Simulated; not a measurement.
Inside a calculation. Model: non-radiative capture by multiphonon emission, one effective mode. Computed by a small Python program that keeps every step. Command: `OMP_NUM_THREADS=1 python calculate.py 3023883 3023884 out.jsonl capture walk`. One thread of a shared host (Intel(R) Xeon(R) Processor @ 2.30GHz), about 0.01 s of CPU time with the checks. Intermediate numbers are printed to about 6 digits and carried at full precision; extremes and crossings named in words are read from the listed rows.

The initial state (free carrier plus empty centre) lies dE above the final state; both have the same frequency and are displaced by dQ.

Inputs (values chosen for the exercise, with mass, screening and phonons like those of 4H-SiC): energy released dE = 0.587 eV; phonon energy hbar omega = 65.9 meV; Huang-Rhys factor S = 5.86; electron-phonon coupling W = 0.0091 eV/(u^(1/2) angstrom); cell volume V = 2480 angstrom^3; degeneracy g = 4; broadening b = 34 meV; carrier mass m = 2.01 m_0; dielectric constant eps = 9.47; temperature T = 300 K; defect density N_t = 2e+15 cm^-3.

Centre: repulsive.

Constants: hbar^2/u = 4.18015928e-03 eV angstrom^2; k_B = 8.617333262e-05 eV/K; hbar = 6.582119569e-16 eV s; Ry = 13.605693123 eV; k_B = 1.380649e-23 J/K; m_0 = 9.1093837015e-31 kg.

## Geometry of the two curves

dQ = sqrt(2 S (hbar^2/u)/hbar omega); relaxation energy lambda = S hbar omega; phonons needed P = dE/hbar omega; classical barrier E_b = (dE - lambda)^2/(4 lambda); occupation n = 1/(exp(hbar omega/k_B T) - 1).

dQ = 0.862219 u^(1/2) angstrom

lambda = 0.386174 eV

P = 8.90744

classical barrier E_b = 0.0261094 eV

occupation n = 0.0847751

dE exceeds lambda: the inverted case usual for deep centres, in which the curves cross on the far side of the initial minimum.

## Phonon weights near resonance

Huang-Rhys weight for a net emission of p phonons: L_p = exp(-S (2n + 1)) ((n + 1)/n)^(p/2) I_p(2 S sqrt(n (n + 1))), I_p the modified Bessel function. M_p = sum_m w_m <m_i|Q|(m + p)_f>^2 with Q counted from the final minimum and Boltzmann weights w_m for m = 0..24; <m_i|Q|k_f> = sqrt((hbar^2/u)/(2 hbar omega)) [sqrt(k) <m|k-1> + sqrt(k+1) <m|k+1>], with overlaps of oscillators displaced by d = sqrt(2 S) summed on 1500 points from -16 to 16 + d. The delta function is a Gaussian of standard deviation b at dE - p hbar omega.

Weights:
```
p        L_p  M_p (u angstrom^2)  Gaussian (1/eV)
6   0.150095            0.114266      1.49137e-06
7   0.129308            0.115741      1.26302e-02
8   0.098567            0.102480      2.49859e+00
9   0.067321            0.080458      1.15463e+01
10  0.041627            0.056671      1.24638e+00
11  0.023504            0.036161      3.14282e-03
12  0.012208            0.021076      1.85119e-07
```

## Capture coefficient before scaling

C_0 = V (2 pi/hbar) g W^2 sum_p M_p Gaussian_p. The sum runs over the seven p from round(P) - 3 to round(P) + 3; 1 angstrom^3 = 1e-24 cm^3.

sum_p M_p Gaussian_p = 1.25726 u angstrom^2/eV

C_0 = 9.85898e-09 cm^3/s

## Scaled coefficient, cross-section and lifetime

Sommerfeld factor of a repulsive centre: s(k) = 2 pi nu/(exp(2 pi nu) - 1), nu = sqrt(Ry*/E), Ry* = Ry m/eps^2, averaged over (2/sqrt(pi)) sqrt(x) exp(-x) dx with x = E/k_B T = t^2 (trapezoid, t to 6 in steps of 0.01). C = s C_0; v = sqrt(3 k_B T/m); sigma = C/v; tau = 1/(C N_t).

Sommerfeld factor s = 4.92189e-05

capture coefficient C = 4.85248e-13 cm^3/s

thermal velocity v = 8.23797e+06 cm/s

cross-section sigma = 5.89038e-20 cm^2

capture time = 0.00103040 s

Caution: the effective Bohr radius is under 10 angstrom, so the effective-mass Sommerfeld factor is rough.

## Quantum against classical capture

C_0 = V (2 pi/hbar) g W^2 sum_p M_p Gaussian_p. Here the sum runs over all p. Classical (Marcus) form: replace the sum by Q_c^2 exp(-E_b/k_B T)/sqrt(4 pi lambda k_B T), Q_c = dQ (dE + lambda)/(2 lambda). The last column is -k_B d ln C_0/d(1/T) from this row and the one above.

Against temperature:
```
T (K)  C_0, quantum (cm^3/s)  C_0, classical (cm^3/s)  Sommerfeld factor  activation energy (eV)
61               9.44316e-09              4.03562e-10        4.91417e-09                       -
110              9.44871e-09              2.74655e-09        2.83544e-07             6.93872e-06
190              9.54541e-09              6.66474e-09        5.97633e-06             2.29228e-04
310              9.89053e-09              9.67309e-09        5.64846e-05             1.50226e-03
460              1.02839e-08              1.09215e-08        2.60118e-04             3.19486e-03
690              1.04593e-08              1.11068e-08        9.94536e-04             2.01110e-03
1100             1.00284e-08              1.03609e-08        3.63279e-03            -6.71047e-03
1500             9.38735e-09              9.54874e-09        7.56897e-03            -2.34822e-02
```

At 61.0 K the quantum value is 23 times the classical one: C_0 comes from tunnelling out of the lowest level and hardly depends on T. At 1500 K the ratio is 0.98. The largest apparent activation energy is 0.003 eV against the classical barrier of 0.026 eV; a barrier below one phonon energy gives no activated range. The measured coefficient is C = s C_0, and s changes by a factor 1.5e6 over these rows, so C changes by 1.5e6 where C_0 changes by 0.99.

Checks made by the program: Bessel formula against the sum over overlaps (relative difference below 1e-10).
